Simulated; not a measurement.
Low-temperature mobility of a two-dimensional electron gas with static screening. Changing the sheet density n_s. Computed by a small Python program. Command: `OMP_NUM_THREADS=1 python calculate.py 3011265 3011266 out.jsonl twodeg sweep`. One thread of a shared host (Intel(R) Xeon(R) Processor @ 2.30GHz), about 0.05 s of CPU time with the checks.

One subband is filled, the gas is degenerate and scatters at the Fermi circle; one permittivity serves on both sides of the interface. All formulas are in SI units, masses times m_0. Piezoelectric and polar phonons are left out, and n_s is taken as set by a gate, independent of N_i.

Inputs (values chosen for the exercise, modelled on a GaN heterojunction):
```
quantity                                        value    unit
in-plane mass m                                 0.204     m_0
mass across the layer m_z                       0.204     m_0
permittivity eps                                 9.77       -
valley degeneracy g_v                               1       -
depletion charge N_d                          3.1e+10  1/cm^2
roughness height Delta                           0.24      nm
correlation length Lambda                         3.6      nm
remote charge density N_i                     3.4e+11  1/cm^2
distance d of the charges from the interface       12      nm
density rho                                      6150  kg/m^3
sound velocity v_l                               7910     m/s
deformation potential D_A                         9.1      eV
temperature T                                      60       K
```

Wave function: Fang-Howard. Roughness spectrum: Gaussian.

Constants: m_0 = 9.1093837015e-31 kg; e = 1.602176634e-19 C; eps_0 = 8.8541878128e-12 F/m; hbar = 1.054571817e-34 J s; k_B = 1.380649e-23 J/K.

Method:
- k_F = sqrt(2 pi n_s/g_v); E_F = hbar^2 k_F^2/(2 m); q_TF = g_v m e^2/(2 pi eps eps_0 hbar^2); Fang-Howard parameter b = [12 m_z e^2 (N_d + 11 n_s/32)/(eps eps_0 hbar^2)]^(1/3), mean depth 3/b; effective field F = e (N_d + n_s/2)/(eps eps_0).
- Form factors with u = q/b: screening G(q) = [1 + 9u/8 + 3u^2/8]/(1 + u)^3, remote charge P(q) = exp(-q d)/(1 + u)^3. Dielectric function eps(q) = 1 + q_TF G(q)/q, with q = 2 k_F sin(theta/2).
- Roughness: <|U|^2> = (e F)^2 S(q), S = pi Delta^2 Lambda^2 exp(-q^2 Lambda^2/4).
- 1/tau_t = (m/(pi hbar^3)) int_0^pi (1 - cos theta) <|U|^2>/eps(q)^2 dtheta; the quantum rate 1/tau_q drops the factor (1 - cos theta); 200 Gauss-Legendre points in s with theta = pi s^2, s from 0 to 1; mu = e tau_t/m.
- Remote charges: <|U|^2> = N_i [e^2 P(q)/(2 eps eps_0 q)]^2.
- Unscreened deformation potential in equipartition: 1/tau = m D_A^2 k_B T I/(rho v_l^2 hbar^3), I = int |psi|^4 dz = 3 b/16 for the Fang-Howard function (used for both wave-function options); mu = e tau/m. Bloch-Grueneisen temperature T_BG = 2 hbar v_l k_F/k_B.
- At the Fermi circle the rates add, so 1/mu is the sum; sheet resistance 1/(n_s e mu); mean free path hbar k_F mu/e; the quantum time adds the rates 1/tau_q, with the isotropic acoustic rate e/(m mu).

One run for each value; columns: (1) sheet density n_s (1/cm^2); (2) mobility mu (cm^2/(V s)); (3) roughness mobility (cm^2/(V s)); (4) remote-charge mobility (cm^2/(V s)); (5) acoustic mobility (cm^2/(V s)); (6) Dingle ratio tau_t/tau_q:
```
(1)         (2)    (3)         (4)         (5)     (6)
9.40e+11  36404  61107  5.8096e+05  1.0657e+05  4.2424
1.70e+12  18495  23789  1.3331e+06  8.8641e+04  2.1906
3.20e+12  10703  12609  3.2428e+06  7.2365e+04  1.6382
5.90e+12   8788  10332  7.7058e+06  5.9263e+04  2.0193
1.10e+13   8166   9834  1.8729e+07  4.8264e+04  3.3747
2.00e+13   7021   8536  4.4202e+07  3.9592e+04  5.8701
```

Over the rows, mobility mu (cm^2/(V s)) falls from 36400 to 7020 (exponent d ln y / d ln x -1.1 between the first rows and -0.25 between the last); roughness mobility (cm^2/(V s)) falls from 61100 to 8540 (exponent d ln y / d ln x -1.6 between the first rows and -0.24 between the last); remote-charge mobility (cm^2/(V s)) rises from 581000 to 4.42e7 (exponent d ln y / d ln x about 1.4 throughout). At the high end the exponent of remote-charge mobility is 1.44, close to 1.5: the k_F^3 law of remote charges. The lowest separate mobility is roughness from 9.40e11 to 2.00e13 per cm^2: faster electrons are deflected less by charges, while the field that presses them against the interface grows with n_s. Left out: 1.50e11, 2.80e11, 5.10e11 (the gas is not degenerate).

Caution (rows 9.40e11, 1.70e12): k_B T exceeds a quarter of E_F, so scattering at the Fermi circle alone and zero-temperature screening are rough. Caution (rows 3.20e12): T is not well above T_BG, where phonon scattering freezes out faster than equipartition says; the acoustic mobility is a lower bound. Caution (rows 5.90e12, 1.10e13, 2.00e13): T is below the Bloch-Grueneisen temperature T_BG, so equipartition fails: the acoustic mobility is only a lower bound and the acoustic share of 1/mu is overstated. Caution (rows 2.00e13): E_F exceeds 1.1 (hbar^2 e^2 F^2/2 m_z)^(1/3), of the order of the first subband spacing (1.75 times that in a triangular well, less with self-consistent band bending), so a second subband may fill.

Extremes, crossings and ranges named in words are read from the listed rows.
